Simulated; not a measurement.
From centre value c_m, closed form back to prefactor of D_I C_I*: interstitial-substitutional diffusion of a fast metal impurity in a wafer (kick-out and dissociative mechanisms). Computed by a small Python program. Command: `OMP_NUM_THREADS=1 python calculate.py 3010282 3010283 out.jsonl kickout inv`. One thread of a shared host (Intel(R) Xeon(R) Processor @ 2.30GHz), about 0.1 s of CPU time with the checks.

The metal moves as an interstitial A_i and dissolves on lattice sites either by kicking out a self-interstitial (A_i = A_s + I) or by filling a vacancy (A_i + V = A_s). With A_i at its solubility, local equilibrium and c = C_s/C_s*, self-interstitials and vacancies obey C_I/C_I* = 1/c and C_V/C_V* = c.

Inputs (values chosen for the exercise, loosely like those of gold in silicon):
```
quantity                            value      unit
prefactor of D_i C_i*             2.5e+21  1/(cm s)
energy of D_i C_i*                   2.99        eV
energy of D_I C_I*                   4.99        eV
prefactor of D_V C_V*             5.9e+22  1/(cm s)
energy of D_V C_V*                   4.12        eV
prefactor of the solubility C_s*  7.2e+22    1/cm^3
energy of C_s*                       1.78        eV
temperature T                         825         C
wafer thickness d                     525        um
time t                               2000         s
```

Constants: k_B = 8.617333262e-05 eV/K.

Method:
- Each transport product and the solubility is prefactor x exp(-energy/(k_B T)). D_A = D_i C_i*/C_s*, D_K = D_I C_I*/C_s*, D_F = D_V C_V*/C_s*.
- Temperatures in kelvin are T(C) + 273.15.
- Pure kick-out: the centre rises as c_m = (2/d) sqrt(pi D_K t) while c_m is small. Pure dissociative or sink-rich cases give erfc profiles with depth 2 sqrt(D_F t) or 2 sqrt(D_A t). The short time that the interstitial metal needs to fill the wafer is neglected.

Question. A run gave the result below. Find the prefactor of D_I C_I*, known to lie between 1.2e+26 and 1.8e+26 1/(cm s).

centre value c_m, closed form = 0.005713723

Answer.

Each step takes the trial c = (a f_b - b f_a)/(f_b - f_a), f being the result less the target and a, b, c the logarithms of the listed values; c replaces end b, the old b replaces a if the sign of f changed, and otherwise f_a is halved.

Scan of the range:
```
prefactor of D_I C_I* (1/(cm s))  centre value c_m, closed form
1.20e+26                                             0.00530887
1.28e+26                                             0.00548298
1.37e+26                                             0.00567247
1.47e+26                                             0.00587585
1.57e+26                                             0.00607242
1.68e+26                                             0.00628154
1.80e+26                                             0.00650202
```

False position (Illinois rule, in the logarithm of the input) inside the bracket:
```
step        end a        end b        trial  centre value c_m, closed form
1     1.37000e+26  1.47000e+26  1.38972e+26                     0.00571315
2     1.47000e+26  1.38972e+26  1.39000e+26                     0.00571371
3     1.47000e+26  1.39000e+26  1.39000e+26                     0.00571373
4     1.39000e+26  1.39000e+26  1.39000e+26                     0.00571372
```

Centre value c_m, closed form rises at every point of a 13-point scan of the range (every second point is shown), so one value fits; it is bracketed by 1.37e26 and 1.47e26. The scan shows a pure power law with exponent 0.5000, so scaling from any one row also gives the answer directly. Answer: prefactor of D_I C_I* = 1.390e26 1/(cm s).
